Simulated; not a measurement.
From one set of inputs to another, one input at a time: silicon, its oxide and volatile SiO: active and passive oxidation, oxide removal in vacuum and hydrogen. Computed by a small Python program. Command: `OMP_NUM_THREADS=1 python calculate.py 3006214 3006215 out.jsonl sioeq ladder`. One thread of a shared host (Intel(R) Xeon(R) Processor @ 2.30GHz), about 0.01 s of CPU time with the checks.

Ideal gases, pure solids, standard pressure 1e5 Pa; N_Si = 49.9 atoms/nm^3, N_ox = 22.1 SiO2/nm^3, masses SiO 44.085 u and O2 31.998 u.

The inputs printed are set A. Inputs not listed in the table keep their values of set A, so the rows need not describe a real material.

Inputs (values chosen for the exercise, modelled on the Si-O-H system): dH of Si + SiO2 -> 2 SiO(g) = 692.2 kJ/mol; dS of Si + SiO2 -> 2 SiO(g) = 342 J/(mol K); temperature T = 1270 K; total pressure p = 10000 Pa; oxidant fraction y = 0.021 ppm; gas diffusivity of the oxidant at 273 K and 1e5 Pa = 0.2 cm^2/s; diffusivity ratio D(SiO)/D(oxidant) = 0.77; boundary layer delta = 1.2 cm; oxide thickness d = 2.8 nm; evaporation coefficient alpha of SiO = 0.048.

Ambient: O2 in an inert gas.

Constants: R = 8.314462618 J/(mol K); u = 1.6605390666e-27 kg; k_B = 1.380649e-23 J/K.

Method:
- At the Si/SiO2 contact p_eq(SiO) = 1e5 Pa x exp[-(dH - T dS)/(2 R T)]. Free evaporation: flux = alpha p_eq/sqrt(2 pi M k_B T); two SiO remove one SiO2, so the oxide thins at flux/(2 N_ox).
- Wagner's model: across one boundary layer the oxidant flows in and SiO out, 2 Si + O2 -> 2 SiO, so p_SiO(surface) = 2 p_ox/ratio of diffusivities. Oxide forms when this reaches p_eq: p_c = (1/2) [D(SiO)/D(ox)] p_eq. D = D0 (T/273)^1.75 (1e5/p); etch rate when active = 2 D p_ox/(delta k_B T N_Si). The oxidant pressure at the surface is taken as zero.
- p_ox = y p.

Each row keeps all changes above it:
```
input moved                                                   from      to  critical pressure p_c (Pa)  time to remove the oxide in vacuum (s)   p_ox/p_c
set A                                                            -       -                        0.19                               4.649e-01  1.095e-03
oxidant fraction y (ppm)                                     0.021      63                        0.19                               4.649e-01  3.286e+00
gas diffusivity of the oxidant at 273 K and 1e5 Pa (cm^2/s)    0.2    0.18                        0.19                               4.649e-01  3.286e+00
evaporation coefficient alpha of SiO                         0.048   0.082                        0.19                               2.722e-01  3.286e+00
temperature T (K)                                             1270    1510                       35.09                               1.622e-03  1.795e-02
dH of Si + SiO2 -> 2 SiO(g) (kJ/mol)                         692.2   688.9                       40.02                               1.422e-03  1.574e-02
total pressure p (Pa)                                        10000  100000                       40.02                               1.422e-03  1.574e-01
boundary layer delta (cm)                                      1.2     1.4                       40.02                               1.422e-03  1.574e-01
```

Critical pressure p_c goes from 0.192 to 40.0, a factor 209 in all. The largest single move comes from temperature T (a factor 183). Time to remove the oxide in vacuum goes from 0.465 to 0.00142, a factor 0.00306 in all. The largest single move comes from temperature T (a factor 0.00596). p_ox/p_c goes from 0.00110 to 0.157, a factor 144 in all. The largest single move comes from oxidant fraction y (a factor 3000), and temperature T works against it (a factor 0.00546). The single moves hold for this order of the switches; the total does not depend on the order.

Caution (all rows): real oxides go by voids that nucleate and spread, which takes longer than uniform thinning.

Extremes, crossings and ranges named in words are read from the listed rows.
